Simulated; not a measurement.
Repeaters on a long line.

k repeaters of size h (resistance R0/h, input and output capacitance h C0 each) cut the line into k parts: t = k [0.69 (R0/h)(c Lr/k + 2 h C0) + 0.38 r c (Lr/k)^2 + 0.69 r (Lr/k) h C0]. The best size is h = sqrt(R0 c/(r C0)) for any k. Switched capacitance c Lr + 2 k h C0.

Parameters, values chosen for the exercise:

| symbol | value | unit | meaning |
|---|---|---|---|
| R0 | 8100 | ohm | resistance of a unit repeater |
| C0 | 0.042 | fF | input capacitance of a unit repeater |
| Lr | 2000 | um | length of the long line |

r = 6.25456 ohm/um
c = 0.149393 fF/um

The same in every row: best h = 67.87.

Result of one run:

| k | t at best h (ps) | t at h/2 (ps) | capacitance at best h (fF) | capacitance at h/2 (fF) |
|---|---|---|---|---|
| 28 | 113.1 | 125.4 | 458.4 | 378.6 |

What becomes of these results when the number of repeaters k is changed from 28 to 165, all else the same?

Result of the changed run:

| k | t at best h (ps) | t at h/2 (ps) | capacitance at best h (fF) | capacitance at h/2 (fF) |
|---|---|---|---|---|
| 165 | 135.3 | 147.6 | 1239 | 769.1 |

The whole series:

| k | t at best h (ps) | t at h/2 (ps) | capacitance at best h (fF) | capacitance at h/2 (fF) |
|---|---|---|---|---|
| 1 | 1470 | 1482 | 304.5 | 301.6 |
| 8 | 230.5 | 242.8 | 344.4 | 321.6 |
| 17 | 140.7 | 153.0 | 395.7 | 347.2 |
| 28 | 113.1 | 125.4 | 458.4 | 378.6 |
| 41 | 103.1 | 115.4 | 532.5 | 415.7 |
| 55 | 100.9 | 113.2 | 612.4 | 455.6 |
| 77 | 103.8 | 116.1 | 737.8 | 518.3 |
| 110 | 113.8 | 126.1 | 925.9 | 612.4 |
| 165 | 135.3 | 147.6 | 1239 | 769.1 |

The delay goes from 1470 through a minimum of 101 (at k = 55 among the rows listed) to 135 ps; the continuous optimum is k = Lr sqrt(0.38 r c/(1.38 R0 C0)) = 55.0. At the best row, halving their size costs 12.2 % in delay and saves 25.6 % of the switched capacitance.

A small program, about 0.01 s, one thread, Intel Xeon 2.30GHz (shared host): `OMP_NUM_THREADS=1 python calculate.py 2100063 2100064 out.jsonl`
